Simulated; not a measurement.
Worked calculation: photoconductance decay in a wafer: bulk and surface recombination modes, and iron detection by pair splitting. Computed by a small Python program that keeps every step. Command: `OMP_NUM_THREADS=1 python calculate.py 3111522 3111523 out.jsonl pcd walk`. One thread of a shared host (Intel(R) Xeon(R) Processor @ 2.30GHz), about 0.01 s of CPU time with the checks. Intermediate numbers are printed to about 7 digits and carried at full precision; extremes and crossings named in words are read from the listed rows.

Both faces of the wafer have the same S; injection is low and all coefficients are constant. x runs from -W/2 to W/2.

Inputs (values chosen for the exercise, modelled on p-type silicon):

| quantity | value | unit |
|---|---|---|
| thickness W | 200 | micrometre |
| diffusivity D | 27.4 | cm^2/s |
| bulk lifetime tau_b without iron | 2400 | microsecond |
| surface recombination velocity S | 29000 | cm/s |
| absorption coefficient alpha | 2600 | 1/cm |
| iron density [Fe] | 4e+11 | 1/cm^3 |
| electron cross section of Fe_i | 1e-14 | cm^2 |
| effective electron cross section of FeB | 3.8e-16 | cm^2 |
| thermal velocity v_th | 1.1e+07 | cm/s |
| boron density N_A | 1.4e+16 | 1/cm^3 |
| storage temperature T | 310 | K |

Constants: k_B = 8.617333262e-05 eV/K.

## Newton steps for the first mode

h = S W/(2 D). Solve f(b) = b sin b - h cos b = 0 from b = (pi/2) sqrt(h/(h + pi^2/4)), with f'(b) = (1 + h) sin b + b cos b; four steps.

h = 10.58394

Steps:

| step | b | residual f(b) |
|---|---|---|
| 0 | 1.414542 | -2.497507e-01 |
| 1 | 1.435957 | 1.062956e-04 |
| 2 | 1.435947 | 0 |
| 3 | 1.435947 | 0 |
| 4 | 1.435947 | 0 |

## Decay rates of the even modes

Even modes cos(a x) obey b tan b = S W/(2 D) with b = a W/2, odd modes sin(a x) obey -b cot b = S W/(2 D); each decays at the rate 1/tau_b + D a^2.

The first four even modes: b, surface rate and decay time:

| n | b_n | surface rate D a^2 (1/s) | decay time (microsecond) |
|---|---|---|---|
| 0 | 1.43595 | 5.649729e+05 | 1.768692 |
| 1 | 4.32450 | 5.124154e+06 | 0.195138 |
| 2 | 7.25319 | 1.441480e+07 | 0.069371 |
| 3 | 10.22731 | 2.865982e+07 | 0.034892 |

## Effective lifetime

tau_eff is the decay time of the first mode. The surface time is 1/(D a^2) of that mode; shortcuts for it are W/(2 S), W^2/(pi^2 D) and their sum, whose error is sum/surface time - 1.

tau_eff = 1.768692 microsecond

surface time = 1.769996 microsecond

W/(2 S) = 0.3448276 microsecond

W^2/(pi^2 D) = 1.479141 microsecond

error of the sum = 3.049308 %

tau_eff/tau_b = 7.369550e-04

The surfaces are fast, and diffusion to them sets the surface time. tau_eff is only 7.4e-4 of tau_b, so it understates the bulk lifetime.

## Weights of the modes

Light from one face makes n(x, 0) proportional to exp(-alpha (x + W/2)). Only even modes carry the thickness average: weight c_n = [sin b/b] int n cos(a x) dx / (int cos^2(a x) dx x mean n), with int exp(-alpha (x + W/2)) cos(a x) dx = [alpha cos b (1 - E) + a sin b (1 + E)]/(alpha^2 + a^2), E = exp(-alpha W), and int cos^2 = W/2 + sin(2 b)/(2 a).

weights c_0 to c_5: 0.2381908  0.2051094  0.1577182  0.1135279  0.0793871  0.0551673

## The decay curve

Mean density = sum_n c_n exp(-t/tau_n) over 60 modes; the local decay time is -1/(d ln n/dt).

Decay:

| t / (W^2/(pi^2 D)) | t (microsecond) | mean density/start | local decay time (microsecond) |
|---|---|---|---|
| 0.02 | 0.029583 | 0.5901233 | 0.105787 |
| 0.05 | 0.073957 | 0.4393356 | 0.204128 |
| 0.10 | 0.147914 | 0.3356010 | 0.358498 |
| 0.20 | 0.295828 | 0.2487860 | 0.659238 |
| 0.50 | 0.739571 | 0.1614313 | 1.435545 |
| 1.00 | 1.479141 | 0.1033163 | 1.754352 |
| 2.00 | 2.958283 | 0.0447231 | 1.768675 |

The local decay time goes from 0.106 to 1.77 microsecond against tau_eff = 1.77. Early on higher modes speed the decay, so a fit must start late.

## Iron from pair splitting

Low-injection rates add: 1/tau = 1/tau_eff + v_th sigma [Fe], with sigma of FeB before and of Fe_i after the pairs are split; [Fe] = C (1/tau_after - 1/tau_before), C = 1/(v_th (sigma_i - sigma_FeB)); a 1 % change needs about [Fe] = 0.01 C/tau_eff. The value for FeB is an effective one that includes re-emission from its level.

lifetime with pairs = 1.763477 microsecond

lifetime after splitting = 1.640986 microsecond

factor C = 9.450009e+12 microsecond/cm^3

drop of the lifetime = 6.945967 %

[Fe] for a 1 % change at this tau_eff = 5.342937e+10 1/cm^3

The other recombination paths cancel in the difference of rates, but they set how large the change is: 6.9 % asks for a careful measurement.

## Pairs form again

Association time tau_a = 5.7e5 (T/N_A) exp(0.66 eV/(k_B T)) s with T in K and N_A in 1/cm^3 (an empirical form); the unpaired share is exp(-t/tau_a).

tau_a = 11.29295 min

time until 5 % have paired = 34.75517 s

time until 99 % have paired = 0.8667663 h

Checks made by the program: Newton steps against bracketing (relative difference below 1e-10); sum of 400 weights (relative difference 1e-06).
